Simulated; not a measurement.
# Deep trap from a strong local potential in a two-band host (Koster-Slater model with semi-elliptic bands), step by step

A worked calculation. Computed by a small Python program that keeps every step. Command: `OMP_NUM_THREADS=1 python calculate.py 3024340 3024341 out.jsonl deeptrap walk`. One thread of a shared host (Intel(R) Xeon(R) Processor @ 2.30GHz), about 0.02 s of CPU time with the checks. Intermediate numbers are printed to about 5 digits and carried at full precision; extremes and crossings named in words are read from the listed rows.

The valence band spans -2 W_v to 0 and the conduction band E_g to E_g + 2 W_c. The orbital at the impurity site has weight f_v in the valence band and 1 - f_v in the conduction band, each spread as a semi-ellipse (2/(pi W^2)) sqrt(W^2 - x^2) about the band centre. The impurity adds U to this orbital. Spin is left out.

Inputs (values chosen for the exercise, with a gap close to that of GaP): gap E_g = 2.27 eV; half-width of the valence band W_v = 2.4 eV; half-width of the conduction band W_c = 3.9 eV; valence weight f_v of the site orbital = 0.43; impurity potential U = 6.32 eV; levels per band n = 4; trial energy E = 0.343 eV.

Impurity: repulsive, acceptor-like.

## Green function at the trial energy

In the gap G(E) = f_v (2/W_v^2)[x - sqrt(x^2 - W_v^2)] - (1 - f_v)(2/W_c^2)[y - sqrt(y^2 - W_c^2)], x = E + W_v, y = E_g + W_c - E. The potential that would put a level at E is U = 1/G(E).

valence part = 0.21124 1/eV

conduction part = -0.11224 1/eV

G(E) = 0.098997 1/eV

potential needed = 10.101 eV

## Thresholds and the vacancy level

G falls across the gap from G(0) to G(E_g). A repulsive U binds if U > 1/G(0), an attractive one if U < 1/G(E_g); the vacancy level (U infinite) solves G(E) = 0 (bisection).

G(0) = 0.25423 1/eV

G(E_g) = -0.19318 1/eV

repulsive threshold = 3.9334 eV

attractive threshold = -5.1764 eV

vacancy level = 1.1513 eV

## The trap level

The trap level solves G(E) = 1/U (bisection). With D = -dG/dE = D_v + D_c, D_v = f_v (2/W_v^2)[x/sqrt(x^2 - W_v^2) - 1] and D_c = (1 - f_v)(2/W_c^2)[y/sqrt(y^2 - W_c^2) - 1], the weight on the impurity orbital is 1/(U^2 D) and the conduction-band character is D_c/D.

trap level E_t = 0.11063 eV

weight on the impurity orbital = 0.065498

conduction-band character = 0.060122

depth below the conduction band = 2.1594 eV

The level comes up from the valence band and has covered 10 % of the way to the vacancy level, which it can never pass; 93 % of the state lies on host orbitals.

## The same problem as a small matrix

Each band is replaced by n levels e_k = centre + W cos(k pi/(n + 1)) with weights w_k = f (2/(n + 1)) sin^2(k pi/(n + 1)), k = 1..n (valence first); H_kl = e_k delta_kl + U sqrt(w_k w_l).

host levels e_k (eV): [-0.4584, -1.6584, -3.1416, -4.3416, 9.3252, 7.3752, 4.9648, 3.0148]

weights w_k: [0.05942, 0.15558, 0.15558, 0.05942, 0.07877, 0.20623, 0.20623, 0.07877]

H (eV):
$$\begin{pmatrix}
-0.0828 & 0.6077 & 0.6077 & 0.3756 & 0.4324 & 0.6996 & 0.6996 & 0.4324 \\
0.6077 & -0.6751 & 0.9832 & 0.6077 & 0.6996 & 1.1320 & 1.1320 & 0.6996 \\
0.6077 & 0.9832 & -2.1584 & 0.6077 & 0.6996 & 1.1320 & 1.1320 & 0.6996 \\
0.3756 & 0.6077 & 0.6077 & -3.9661 & 0.4324 & 0.6996 & 0.6996 & 0.4324 \\
0.4324 & 0.6996 & 0.6996 & 0.4324 & 9.8230 & 0.8055 & 0.8055 & 0.4978 \\
0.6996 & 1.1320 & 1.1320 & 0.6996 & 0.8055 & 8.6785 & 1.3034 & 0.8055 \\
0.6996 & 1.1320 & 1.1320 & 0.6996 & 0.8055 & 1.3034 & 6.2682 & 0.8055 \\
0.4324 & 0.6996 & 0.6996 & 0.4324 & 0.4978 & 0.8055 & 0.8055 & 3.5127
\end{pmatrix}$$

## Levels of the small matrix

Diagonalise H (2n rows). The trap level, between the highest valence and the lowest conduction e_k, is number n + 1 from below for an attractive impurity and number n for a repulsive one.

levels (eV): [-4.206, -2.713, -1.044, 0.072, 3.309, 5.844, 8.638, 11.500]

trap level of the matrix = 0.071785 eV

It misses the Green-function level by -0.0388 eV.

## Chemical trend: level against potential

U is 1.05, 1.2, 1.5, 2, 3, 5, 10 and 30 times the threshold, rounded to three digits; the largest values are formal and only show the vacancy limit.

Trend:
```
U (eV)  E_t (eV)  weight on the impurity  conduction character  E_t - vacancy level (eV)
4.13      0.0014                0.013858               0.00515                   -1.1499
4.72      0.0186                0.041653               0.02039                   -1.1327
5.90      0.0835                0.063283               0.04995                   -1.0678
7.87      0.2122                0.063802               0.09561                   -0.9391
11.80     0.4258                0.044701               0.16890                   -0.7255
19.70     0.6718                0.021245               0.25872                   -0.4795
39.30     0.8977                0.006176               0.34752                   -0.2536
118.00    1.0649                0.000726               0.41658                   -0.0864
```

dE_t/dU equals the weight on the impurity, which peaks at 0.064 (U = 7.87 eV) and falls to 7.3e-4 in the last row, so beyond the peak each further eV of potential moves the level less. The level nears the vacancy level, 1.151 eV, as 1/U: it is 0.254 eV away at 10 times the threshold and 0.086 eV at 30 times, and the state is then host-like.

## Opening the gap, as alloying or pressure does

The conduction band is shifted rigidly; widths, weights and U stay.

Against the gap:
```
E_g (eV)  E_t (eV)  depth below E_c (eV)  conduction character
1.14       0.04020                1.0998              0.062132
1.48       0.06160                1.4184              0.063284
1.82       0.08301                1.7370              0.062478
2.04       0.09665                1.9433              0.061442
2.27       0.11063                2.1594              0.060122
2.61       0.13071                2.4793              0.057929
2.95       0.15001                2.8000              0.055612
3.63       0.18624                3.4438              0.050979
```

As the conduction band moves up by 2.490 eV the level follows by 0.146 eV, a mean slope of 0.06; the local slope is the conduction character. A shallow donor would follow with slope 1 and a shallow acceptor with slope 0.

Checks made by the program: closed form against a 4000-point quadrature of the densities of states (relative difference below 1e-10); 200 levels per band against the Green function (relative difference below 1e-10).
